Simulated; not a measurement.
Changing the sheet density n_s: low-temperature mobility of a two-dimensional electron gas with static screening. Computed by a small Python program. Command: `OMP_NUM_THREADS=1 python calculate.py 3022662 3022663 out.jsonl twodeg sweep`. One thread of a shared host (Intel(R) Xeon(R) Processor @ 2.30GHz), about 0.04 s of CPU time with the checks.

One subband is filled, the gas is degenerate and scatters at the Fermi circle; one permittivity serves on both sides of the interface. All formulas are in SI units, masses times m_0. Piezoelectric and polar phonons are left out, and n_s is taken as set by a gate, independent of N_i.

Inputs (values chosen for the exercise, modelled on a GaN heterojunction):
```
quantity                                        value    unit
in-plane mass m                                   0.2     m_0
mass across the layer m_z                       0.203     m_0
permittivity eps                                 9.75       -
valley degeneracy g_v                               1       -
depletion charge N_d                          2.7e+10  1/cm^2
roughness height Delta                           0.35      nm
correlation length Lambda                         2.3      nm
remote charge density N_i                     1.1e+12  1/cm^2
distance d of the charges from the interface      7.3      nm
density rho                                      6150  kg/m^3
sound velocity v_l                               8100     m/s
deformation potential D_A                         8.6      eV
temperature T                                      77       K
```

Wave function: Fang-Howard. Roughness spectrum: Gaussian.

Constants: m_0 = 9.1093837015e-31 kg; e = 1.602176634e-19 C; eps_0 = 8.8541878128e-12 F/m; hbar = 1.054571817e-34 J s; k_B = 1.380649e-23 J/K.

Method:
- k_F = sqrt(2 pi n_s/g_v); E_F = hbar^2 k_F^2/(2 m); q_TF = g_v m e^2/(2 pi eps eps_0 hbar^2); Fang-Howard parameter b = [12 m_z e^2 (N_d + 11 n_s/32)/(eps eps_0 hbar^2)]^(1/3), mean depth 3/b; effective field F = e (N_d + n_s/2)/(eps eps_0).
- Form factors with u = q/b: screening G(q) = [1 + 9u/8 + 3u^2/8]/(1 + u)^3, remote charge P(q) = exp(-q d)/(1 + u)^3. Dielectric function eps(q) = 1 + q_TF G(q)/q, with q = 2 k_F sin(theta/2).
- Roughness: <|U|^2> = (e F)^2 S(q), S = pi Delta^2 Lambda^2 exp(-q^2 Lambda^2/4).
- 1/tau_t = (m/(pi hbar^3)) int_0^pi (1 - cos theta) <|U|^2>/eps(q)^2 dtheta; the quantum rate 1/tau_q drops the factor (1 - cos theta); 200 Gauss-Legendre points in s with theta = pi s^2, s from 0 to 1; mu = e tau_t/m.
- Remote charges: <|U|^2> = N_i [e^2 P(q)/(2 eps eps_0 q)]^2.
- Unscreened deformation potential in equipartition: 1/tau = m D_A^2 k_B T I/(rho v_l^2 hbar^3), I = int |psi|^4 dz = 3 b/16 for the Fang-Howard function (used for both wave-function options); mu = e tau/m. Bloch-Grueneisen temperature T_BG = 2 hbar v_l k_F/k_B.
- At the Fermi circle the rates add, so 1/mu is the sum; sheet resistance 1/(n_s e mu); mean free path hbar k_F mu/e; the quantum time adds the rates 1/tau_q, with the isotropic acoustic rate e/(m mu).

One run for each value; columns: (1) sheet density n_s (1/cm^2); (2) mobility mu (cm^2/(V s)); (3) roughness mobility (cm^2/(V s)); (4) remote-charge mobility (cm^2/(V s)); (5) acoustic mobility (cm^2/(V s)); (6) Dingle ratio tau_t/tau_q:
```
(1)         (2)    (3)        (4)        (5)    (6)
9.40e+11  21625  50746  5.979e+04  1.019e+05  10.08
1.70e+12  11694  15086  1.349e+05  8.464e+04   4.68
3.20e+12   4651   5066  3.199e+05  6.903e+04   2.01
5.90e+12   2282   2386  7.411e+05  5.650e+04   1.45
1.10e+13   1589   1648  1.758e+06  4.600e+04   1.75
2.00e+13   1446   1505  4.060e+06  3.773e+04   2.97
```

What does the table show, and why?

Over the rows, mobility mu (cm^2/(V s)) falls from 21600 to 1450 (exponent d ln y / d ln x -1.0 between the first rows and -0.16 between the last); roughness mobility (cm^2/(V s)) falls from 50700 to 1500 (exponent d ln y / d ln x -2.0 between the first rows and -0.15 between the last); remote-charge mobility (cm^2/(V s)) rises from 59800 to 4.06e6 (exponent d ln y / d ln x about 1.4 throughout). The lowest separate mobility is roughness from 9.40e11 to 2.00e13 per cm^2: faster electrons are deflected less by charges, while the field that presses them against the interface grows with n_s. Left out: 1.50e11, 2.80e11, 5.10e11 (the gas is not degenerate).

Caution (rows 9.40e11, 1.70e12): k_B T exceeds a quarter of E_F, so scattering at the Fermi circle alone and zero-temperature screening are rough. Caution (rows 3.20e12, 5.90e12): T is not well above T_BG, where phonon scattering freezes out faster than equipartition says; the acoustic mobility is a lower bound. Caution (rows 1.10e13, 2.00e13): T is below the Bloch-Grueneisen temperature T_BG, so equipartition fails: the acoustic mobility is only a lower bound and the acoustic share of 1/mu is overstated. Caution (rows 2.00e13): E_F exceeds 1.1 (hbar^2 e^2 F^2/2 m_z)^(1/3), of the order of the first subband spacing (1.75 times that in a triangular well, less with self-consistent band bending), so a second subband may fill.

Extremes, crossings and ranges named in words are read from the listed rows.
